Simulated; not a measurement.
Sublimation growth of silicon carbide: vapour species, transport through an inert gas, growth rate and heat balance: one step, computed by a small program. Command: `OMP_NUM_THREADS=1 python calculate.py 3121192 3121193 out.jsonl pvt walk`. One thread of a shared host (Intel(R) Xeon(R) Processor @ 2.30GHz), about 0.01 s of CPU time with the checks.

One-dimensional transport from source to seed; both surfaces are in equilibrium with SiC and carbon. Silicon is in excess in the vapour, so the carbon flux sets the growth. Molar volume of SiC 12.47 cm^3/mol; masses 28.09, 68.18 and 52.11 g/mol for Si, Si2C and SiC2.

Task: Vapour at seed and source. log10(p_i/Pa) = A_i - B_i/T. Si/C = (p_Si + 2 p_Si2C + p_SiC2)/(p_Si2C + 2 p_SiC2); the carbon carried is p_Si2C + 2 p_SiC2.

Inputs (values chosen for the exercise, of the order of those over SiC in contact with graphite):
```
quantity                      value  unit
A(Si)                         12.81     -
B(Si)                         27540     K
A(Si2C)                        14.9     -
B(Si2C)                       34180     K
A(SiC2)                       15.04     -
B(SiC2)                       34020     K
seed temperature T             2290     K
source less seed temperature     24     K
```

Give: pressures at the seed; pressures at the source; Si/C in the vapour at the seed; total at the source; ratio of carbon carried, source over seed.

Result:

pressures at the seed (Pa): Si 6.079, Si2C 0.942, SiC2 1.528

pressures at the source (Pa): Si 8.101, Si2C 1.346, SiC2 2.179

Si/C in the vapour at the seed = 2.374

total at the source = 11.63 Pa

ratio of carbon carried, source over seed = 1.426

Si is the main species at the seed.
